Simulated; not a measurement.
Changing the wafer thickness d: interstitial-substitutional diffusion of a fast metal impurity in a wafer (kick-out and dissociative mechanisms). Computed by a small Python program. Command: `OMP_NUM_THREADS=1 python calculate.py 3010630 3010631 out.jsonl kickout sweep`. One thread of a shared host (Intel(R) Xeon(R) Processor @ 2.30GHz), about 0.9 s of CPU time with the checks.

The metal moves as an interstitial A_i and dissolves on lattice sites either by kicking out a self-interstitial (A_i = A_s + I) or by filling a vacancy (A_i + V = A_s). With A_i at its solubility, local equilibrium and c = C_s/C_s*, self-interstitials and vacancies obey C_I/C_I* = 1/c and C_V/C_V* = c.

Inputs (values chosen for the exercise, loosely like those of a heavy transition metal in silicon): prefactor of D_i C_i* = 4.2e+22 1/(cm s); energy of D_i C_i* = 3.06 eV; prefactor of D_I C_I* = 1.4e+26 1/(cm s); energy of D_I C_I* = 4.92 eV; prefactor of D_V C_V* = 3.8e+22 1/(cm s); energy of D_V C_V* = 4.16 eV; prefactor of the solubility C_s* = 2.6e+24 1/cm^3; energy of C_s* = 2.12 eV; temperature T = 1025 C; time t = 61000 s.

Constants: k_B = 8.617333262e-05 eV/K.

Method:
- Each transport product and the solubility is prefactor x exp(-energy/(k_B T)). D_A = D_i C_i*/C_s*, D_K = D_I C_I*/C_s*, D_F = D_V C_V*/C_s*.
- Temperatures in kelvin are T(C) + 273.15.
- Pure kick-out: the centre rises as c_m = (2/d) sqrt(pi D_K t) while c_m is small. Pure dissociative or sink-rich cases give erfc profiles with depth 2 sqrt(D_F t) or 2 sqrt(D_A t). The short time that the interstitial metal needs to fill the wafer is neglected.
- In defect-free silicon dc/dt = d/dx [(D_K/c^2 + D_F) dc/dx], c = 1 at both faces.
- Numerical solution on half the wafer: 70 cells graded towards the face (edges at (d/2)(j/70)^2.5), flux = -gradient of the potential u = -D_K/c + D_F c, start c = 1e-4, stiff integration with tolerance 1e-6; results hold three digits (further zeros are padding). Metal per area = 2 C_s* x integral of c over the half wafer.

One run for each value:
```
wafer thickness d (um)  centre value c, numerical  centre value c_m, closed form  metal dissolved per area (1/cm^2)
250                                         0.762                        0.94345                           3.21e+14
400                                         0.536                        0.58966                           4.05e+14
600                                         0.374                        0.39310                           4.70e+14
900                                         0.255                        0.26207                           5.30e+14
1400                                        0.166                        0.16847                           5.90e+14
```

Describe and explain the trends.

Over the rows, centre value c, numerical falls from 0.762 to 0.166 (exponent d ln y / d ln x -0.75 between the first rows and -0.97 between the last); centre value c_m, closed form falls from 0.943 to 0.168 (exponent d ln y / d ln x about -1.0 throughout); metal dissolved per area (1/cm^2) rises from 3.21e14 to 5.90e14 (exponent d ln y / d ln x 0.49 between the first rows and 0.24 between the last). At the high end the exponent of centre value c, numerical is -0.97, close to -1: the faces are the only sinks.  Left out: 100, 150 (the wafer is close to saturation).

Caution (rows 250, 400): c_m is no longer small, and the square-root law is derived for small c_m only.
